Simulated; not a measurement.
Inside a calculation. Model: diffusion-limited precipitation (Ham) of oxygen in silicon, with curvature and internal gettering. Computed by a small Python program that keeps every step. Command: `OMP_NUM_THREADS=1 python calculate.py 3018524 3018525 out.jsonl oxyprecip walk`. One thread of a shared host (Intel(R) Xeon(R) Processor @ 2.30GHz), about 0.02 s of CPU time with the checks. Intermediate numbers are printed to about 6 digits and carried at full precision; extremes and crossings named in words are read from the listed rows.

N equal spheres grow from a supersaturated solution; each draws the steady flux of an isolated sphere, and the matrix concentration C falls as they grow.

Inputs (values chosen for the exercise, modelled on interstitial oxygen and iron in Czochralski silicon):
```
quantity                                 value    unit
oxygen concentration C0                6.9e+17  1/cm^3
solubility prefactor                   8.2e+22  1/cm^3
solubility energy                         1.52      eV
diffusion prefactor                       0.14  cm^2/s
diffusion energy                          2.52      eV
oxygen density in the precipitate C_p  4.6e+22  1/cm^3
interface energy gamma                    0.25   J/m^2
precipitate density N                  1.6e+11  1/cm^3
starting radius r0                         1.8      nm
temperature T                              975       C
time t                                     7.7       h
metal diffusion prefactor               0.0011  cm^2/s
metal diffusion energy                   0.651      eV
gettering temperature T_g                  700       C
```

Constants: k_B = 8.617333262e-05 eV/K; k_B = 1.380649e-23 J/K.

## Solubility, diffusivity and critical radius

C* and D are prefactor x exp(-energy/(k_B T)); S = C0/C*; capillary length l = 2 gamma/(C_p k_B T); critical radius r_c = l/ln S (strain ignored). Temperatures in kelvin are T(C) + 273.15.

solubility C* = 5.97531e+16 1/cm^3

diffusivity D = 9.35138e-12 cm^2/s

supersaturation S = 11.5475

capillary length l = 0.630757 nm

critical radius r_c = 0.257823 nm

r0 is 6.98 times r_c, so the particles grow. Caution: a critical radius of a few angstrom is a cluster of a few atoms, where a continuum interface energy is only a guide.

## Ham scales

Final radius without curvature: r_f = (r0^3 + 3 (C0 - C*)/(4 pi N C_p))^(1/3); time constant tau = 1/(4 pi N D r_f). Early law: r^2 = r0^2 + 2 D t (C0 - C*)/C_p.

final radius r_f = 27.3457 nm

time constant tau = 5.40259 h

radius from the early law = 26.7125 nm

## Growth for the time t

dr/dt = D (C - C* exp(l/r))/(C_p r), C = C0 - (4 pi/3) N C_p (r^3 - r0^3), integrated adaptively (tolerance 1e-10); oxygen precipitated = C0 - C, its share of the excess = (C0 - C)/(C0 - C*).

radius r = 22.7128 nm

oxygen precipitated = 3.61046e+17 1/cm^3

share of the excess precipitated = 0.572864

t/tau = 1.43: depletion slows the growth.

## Full kinetics against the limiting laws

Share precipitated = (4 pi/3) N C_p (r^3 - r0^3)/(C0 - C*). Early law as above; Avrami form 1 - exp(-(2t/(3 tau))^(3/2)), which has the early slope for r0 = 0; late law 1 - share proportional to exp(-t/tau). Early-law shares above 1 are formal, as that law ignores depletion.

Course of precipitation:
```
t/tau    t (h)   r (nm)  share, full  share, early law  share, Avrami
0.03    0.1621   4.2233     0.003399       3.51013e-03    2.82443e-03
0.10    0.5403   7.2100     0.018049       1.86308e-02    1.70660e-02
0.20    1.0805   9.9920     0.048514       5.07869e-02    4.75203e-02
0.40    2.1610  13.7967     0.128179       1.40771e-01    1.28645e-01
0.70    3.7818  17.6037     0.266567       3.22914e-01    2.72975e-01
1.00    5.4026  20.2160     0.403865       5.49284e-01    4.19770e-01
1.50    8.1039  23.0479     0.598605       1.00608e+00    6.32121e-01
2.00   10.8052  24.7364     0.740115       1.54661e+00    7.85533e-01
3.00   16.2078  26.3729     0.896994       2.83694e+00    9.40894e-01
4.00   21.6104  26.9746     0.959824       4.36436e+00    9.87153e-01
```

The share grows as t^1.43 between the second and third rows (3/2 for negligible r0). The early law is within 10 % in 4 of the 10 rows. Between the last rows 1 - share decays at a rate 0.94/tau (1/tau in the late limit without curvature). The Avrami form gives 0.632 against 0.599 at 1.5 tau and 0.987 against 0.960 at 4 tau; its exponent keeps growing as t^(3/2), and it leaves out the curvature that keeps some oxygen in solution.

## Gettering of a fast metal

The precipitates act as perfect sinks: tau_g = 1/(4 pi N r D_m) with r after the time t, D_m = prefactor x exp(-energy/(k_B T_g)); mean spacing N^(-1/3).

metal diffusivity D_m = 4.67708e-07 cm^2/s

gettering time tau_g = 0.468193 s

mean spacing = 1.84202 um

Caution: one size class, no nucleation, no strain and no self-interstitials: real distributions coarsen, and the sinks work only while the metal is supersaturated.

Checks made by the program: integration without curvature against Ham's closed form (relative difference 2e-10).
